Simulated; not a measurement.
## Capacitances from the charging energies

Inverse problem. A double dot with total capacitances C1, C2 and mutual capacitance Cm has EC1 = q^2 C2/(C1 C2 - Cm^2), EC2 = q^2 C1/(C1 C2 - Cm^2), ECm = q^2 Cm/(C1 C2 - Cm^2). Find C1, C2 and Cm.

Constants: q = 1.602176634e-19 C. Results are converted to the units shown.

EC1, EC2 and ECm (meV): 1.8587599  1.9616595  0.37218986

Solution. The capacitance matrix is q^2 times the inverse of the energy matrix.

C1 = 89.60 aF
C2 = 84.90 aF
Cm = 17.00 aF

Numbers from a small program (`OMP_NUM_THREADS=1 python calculate.py 2470118 2470119 out.jsonl`; about 0.01 s on one thread of a shared Intel Xeon 2.30GHz).
